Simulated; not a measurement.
Worked calculation: six-band k.p model of the valence band of a wurtzite crystal. Values are carried at full precision from step to step, so a last printed digit may differ when a step is redone from the rounded ones.

At k = 0: E1 = D1c + D2c + Te + Le (pure HH); E2, E3 = Le + u +/- sqrt(u^2 + 2 D3c^2), u = (D1c - D2c + Te)/2, D1c = Dcr, D2c = D3c = Dso/3. The weight of LH in state 2 is fL = (E2 - Le)^2/((E2 - Le)^2 + 2 D3c^2). Relative strengths of transitions to the conduction band: for E perpendicular to c (TE) 1/2, fL/2, (1 - fL)/2; for E along c (TM) 0, 1 - fL, fL, with one momentum element for both directions.

Constants: hc = 1239.841984 eV nm; hbar^2/2m0 = 3.80998211 eV angstrom^2.

Inputs chosen for the exercise (near those of GaN; shifted at random, so the results belong to these values and not to a real crystal): Dcr = 0.0173 eV (crystal-field splitting); Dso = 0.0168 eV (spin-orbit splitting); e_par = -0.0027 (exx = eyy of a c-plane layer); D1 = -3.86 eV; D2 = 4.47 eV; D3 = 8.47 eV; D4 = -4.28 eV; C13 = 106 GPa; C33 = 392 GPa; Eg = 3.538 eV (direct gap at Gamma from the top of the unstrained valence band); a1 = -5.14 eV (gap potential along c); a2 = -11.58 eV (gap potential in the plane); A1 = -7.13; A2 = -0.44; A3 = 6.64; A4 = -3.31; A5 = -3.29; A6 = -4.32; kt = 0.016 1/angstrom (in-plane wave vector); kz = 0 1/angstrom (wave vector along c); kmax = 0.08 1/angstrom (end of the path).

## Edges without strain

Set Le = Te = 0.

E1, E2, E3 without strain (eV): 0.0229  0.0157  -0.0040

fL = 0.7971

edges from the top (eV): 0.0000  -0.0072  -0.0269

The top is state 1 (HH), TE light alone.

## Strain terms

Strain of a c-plane layer: exx = eyy = e_par, ezz = -2 (C13/C33) e_par; Le = D1 ezz + D2 (exx + eyy), Te = D3 ezz + D4 (exx + eyy).

Form ezz, Le and Te.

ezz = 0.001460
Le (strain shift of all three valence states) = -0.02977 eV
Te (further shift of HH and LH) = 0.03548 eV

## Edges and polarisation under strain

Use Le and Te.

E1, E2, E3 under strain (eV): 0.0286  0.0187  -0.0311

fL = 0.9740

Relative strengths:
```
state     TE     TM
1      0.500  0.000
2      0.487  0.026
3      0.013  0.974
```

The top is state 1 (HH), TE light alone; the next state lies 9.9 meV lower.

## Transition energies

Conduction edge: Ec = (top of the unstrained valence band) + Eg + (a1 + D1) ezz + (a2 + D2)(exx + eyy).

Ec minus each strained valence edge (state 1 is HH, states 2 and 3 are mixtures of LH and CH); wavelength hc/E of the lowest.

Ec = 3.5862 eV

transitions to states 1, 2, 3 (eV): 3.5575  3.5675  3.6172

wavelength = 348.5 nm

Strain moves the lowest transition by +20 meV.

## The block at one k

Block form of the six-band Hamiltonian (electron energies, z along c, kt the in-plane wave vector, c0 = hbar^2/2m0): H = [[F, K, -iW], [K, G, D - iW], [iW, D + iW, L]] in the basis HH, LH, CH; the other block is its conjugate and has the same levels. F = D1c + D2c + L + T, G = D1c - D2c + L + T, D = sqrt(2) D3c, with D1c = Dcr, D2c = D3c = Dso/3; L = c0 (A1 kz^2 + A2 kt^2) + Le, T = c0 (A3 kz^2 + A4 kt^2) + Te, K = c0 A5 kt^2, W = c0 A6 kt kz. The zero of energy is the CH state without spin-orbit coupling and strain; the term linear in k is left out.

Fill in the matrix.

H(k) (eV):
```
         HH       LH       CH
HH   0.0249  -0.0032        0
LH  -0.0032   0.0137   0.0079
CH        0   0.0079  -0.0302
```

## Levels and weights

H is one of the two 3 x 3 blocks into which the six-band matrix falls, in the basis HH, LH, CH of the unmixed zone-centre states. Diagonalise it.

levels from the top (eV): 0.0259  0.0142  -0.0316

weights:
```
      top  second  third
HH  0.920   0.080  0.000
LH  0.078   0.892  0.030
CH  0.002   0.028  0.970
```

## Bands in the plane and along c

Six points from 0 to kmax each way.

Levels (eV):
```
|k| (1/angstrom)  top, in plane   second    third  top, along c  second, along c  third, along c
0.000                    0.0286   0.0187  -0.0311        0.0286           0.0187         -0.0311
0.016                    0.0259   0.0142  -0.0316        0.0281           0.0181         -0.0379
0.032                    0.0227  -0.0041  -0.0334        0.0267           0.0163         -0.0584
0.048                    0.0200  -0.0301  -0.0433        0.0243           0.0137         -0.0930
0.064                    0.0167  -0.0365  -0.0878        0.0210           0.0102         -0.1415
0.080                    0.0125  -0.0407  -0.1492        0.0167           0.0058         -0.2039
```

Along c the HH state has the mass -1/(A1 + A3) = 2.04 and the CH state -1/A1 = 0.140; in the plane, far from the edge, the masses tend to -1/(A2 + A4 - A5) = 2.17, -1/(A2 + A4 + A5) = 0.142 and -1/A2 = 2.27.

## Checks

- Closed-form edges against the diagonalisation at k = 0: they agree to 1e-10 or better.

A small program: `OMP_NUM_THREADS=1 python calculate.py 1081263 1081264 out.jsonl`; about 0.01 s, one thread, shared Intel(R) Xeon(R) Processor @ 2.30GHz.
